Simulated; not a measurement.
Ellingham lines: oxide stability, oxygen pressures, gas ratios and reactions at interfaces: one step, computed by a small program.

dG = dH - T dS with constant dH and dS, pure solids at unit activity unless said otherwise, pressures in bar. The gas reaction is 2 CO + O2 -> 2 CO2. Melting, changes of phase, lower oxides and carbides, which would bend or add lines, are left out.

Problem. The gas buffer. log10 p(O2) of the gas = dG_gas/(R T ln 10) - 2 log10(ratio); an oxide is in equilibrium with the ratio log10 r* = (dG_gas - dG_oxide)/(2 R T ln 10).

Inputs (values chosen for the exercise, modelled on Al2O3 (oxide 1) and SiO2 (oxide 2)): dH of the gas reaction = -565 kJ/mol O2; dS of the gas reaction = -174 J/(mol K); temperature T = 1175 K; gas ratio supplied, reducing over oxidising = 11.

Reactions per mole of O2: 4/3 Al + O2 -> oxide 1; Si + O2 -> oxide 2. Gas buffer: CO/CO2.

dG of oxide 1 = -873.3 kJ/mol O2

dG of oxide 2 = -691.125 kJ/mol O2

Constants: R = 8.314462618 J/(mol K).

Give: dG of the gas reaction; log10 p(O2) of the gas; log10 r* of oxide 1; log10 r* of oxide 2.

Solution.

dG of the gas reaction = -360.55 kJ/mol O2

log10 p(O2) of the gas = -18.111

log10 r* of oxide 1 = 11.397

log10 r* of oxide 2 = 7.3477
